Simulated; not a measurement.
Changing the gap L: sublimation growth of silicon carbide: vapour species, transport through an inert gas, growth rate and heat balance. Computed by a small Python program. Command: `OMP_NUM_THREADS=1 python calculate.py 3121153 3121154 out.jsonl pvt sweep`. One thread of a shared host (Intel(R) Xeon(R) Processor @ 2.30GHz), about 0.01 s of CPU time with the checks.

One-dimensional transport from source to seed; both surfaces are in equilibrium with SiC and carbon. Silicon is in excess in the vapour, so the carbon flux sets the growth. Molar volume of SiC 12.47 cm^3/mol; masses 28.09, 68.18 and 52.11 g/mol for Si, Si2C and SiC2.

Inputs (values chosen for the exercise, of the order of those over SiC in contact with graphite): A(Si) = 12.82; B(Si) = 27470 K; A(Si2C) = 14.85; B(Si2C) = 34130 K; A(SiC2) = 15.06; B(SiC2) = 34090 K; seed temperature T = 2440 K; source less seed temperature = 150 K; inert gas pressure p = 15000 Pa; diffusivity at 273 K and 1e5 Pa = 0.14 cm^2/s; temperature exponent of D = 1.76; sticking coefficient alpha = 0.12; boule length = 4 cm.

Constants: k_B = 1.380649e-23 J/K; u = 1.6605390666e-27 kg; N_A = 6.02214076e+23 1/mol.

Method:
- log10(p_i/Pa) = A_i - B_i/T.
- D = D0 (T_m/273)^n (1e5/p) at the mean temperature T_m. Flux of species i: J_i = (p_source - p_seed)/(R_d + R_i), R_d = k_B T_m L/D, R_i = 2 sqrt(2 pi m_i k_B T_m)/alpha for the two surfaces. Growth rate = (J_Si2C + 2 J_SiC2) V_m/N_A.
- Excess silicon = (J_Si + 2 J_Si2C + J_SiC2)/(J_Si2C + 2 J_SiC2) - 1.

One run for each value:
```
gap L (cm)  growth rate (mm/h)  R_d/R_i for SiC2
0.05                    2.1187              1.63
0.11                    1.2210              3.59
0.23                    0.6610              7.50
0.48                    0.3380             15.66
1.00                    0.1676             32.62
4.70                    0.0366            153.30
10.00                   0.0172            326.17
```

Give the missing row, gap L (cm) = 2.20.

Computed row:
```
gap L (cm)  growth rate (mm/h)  R_d/R_i for SiC2
2.20                    0.0775             71.76
```

Interpolating between the two neighbouring rows (the first column on a logarithmic scale, the others too where they are positive) misses most in growth rate (mm/h), by 0.44 %. Over the rows, growth rate (mm/h) falls from 2.12 to 0.0172 (exponent d ln y / d ln x -0.70 between the first rows and -1.00 between the last); R_d/R_i for SiC2 rises from 1.63 to 326 (exponent d ln y / d ln x about 1.00 throughout). At the high end the exponent of growth rate is -1.00, close to -1: diffusion through the gas.
